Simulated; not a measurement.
Uniformly doped HEMT, charge control: two steps of the calculation.

A two-dimensional electron gas of density ns under a barrier. EF and the subbands are counted from the conduction-band edge of the channel at the interface. Two subbands of a triangular well with an infinite wall, parabolic band, no carriers in the barrier.

Parameters, values chosen for the exercise; material values close to those of AlGaAs on InGaAs:
- T = 77 K (temperature)
- d = 36 nm (barrier thickness from gate to channel)
- ds = 7.7 nm (undoped spacer next to the channel)
- me = 0.0574 m0 (electron mass in the channel)
- ec = 13.2 (relative permittivity of the channel)
- ebr = 12.4 (relative permittivity of the barrier)
- phiB = 1.01 eV (barrier height of the gate)
- dEc = 0.328 eV (conduction-band offset)
- ND = 2.2e18 cm^-3 (donor density of the doped part)
- eta = 0.5 (share of ns that counts in the confining field)
- Nb = 0 cm^-2 (depletion charge of the buffer)
- Vg = -0.33 V (gate voltage)

Constants: q = 1.602176634e-19 C, kB = 1.380649e-23 J/K, hbar = 1.054571817e-34 J s, m0 = 9.1093837015e-31 kg, Vt = kB T/q, eps0 = 8.8541878128e-14 F/cm where lengths are in cm, hbar^2/(2 m0) = 0.0380998212 eV nm^2. Results are converted to the units shown.

Task 1. Barrier and off voltage. Fully depleted barrier with eb = ebr: Vp = q ND (d - ds)^2/(2 eps0 eb); donors per area ND (d - ds); Voff = phiB - dEc - Vp.

Give: Vp; donors per area; eb; Voff.

Result 1.

Vp = 1.286 V
donors per area = 6.226e12 cm^-2
eb = 12.40
Voff = -0.6036 V

Task 2. New ns. F = q (eta ns + Nb)/(eps0 ec) in eV/nm; E_k = a_k (C F^2/me)^(1/3), a_0 = 2.338107, a_1 = 4.087949, C = hbar^2/(2 m0); D = me m0 q/(pi hbar^2); ns = D Vt [ln(1 + exp((EF - E_0)/Vt)) + ln(1 + exp((EF - E_1)/Vt))], which gives EF = E_0 + Vt ln{2 s/[(1 + u) + sqrt((1 + u)^2 + 4 u s)]} with s = exp(ns/(D Vt)) - 1, u = exp((E_0 - E_1)/Vt). Newton: g = ns + Nb - eps0 eb (Vg - Voff - EF)/(q d), ns(new) = ns - g/(1 + (eps0 eb/(q d)) dEF/dns), the derivative by central differences over +/- 0.01 % of ns.

ns at the start = 3.1e11 cm^-2
eb = 12.4
Voff = -0.60359903 V

Find: E_0; E_1; EF; dEF/dns; ns after iteration 1.

Result 2.

E_0 = 0.033709 eV
E_1 = 0.058937 eV
EF = 0.044747 eV
dEF/dns = 0.12262 eV per 1e12 cm^-2
ns after iteration 1 = 4.1185e11 cm^-2

Numbers from a small program (`OMP_NUM_THREADS=1 python calculate.py 2180011 2180012 out.jsonl`; about 0.01 s on one thread of a shared Intel Xeon 2.30GHz).
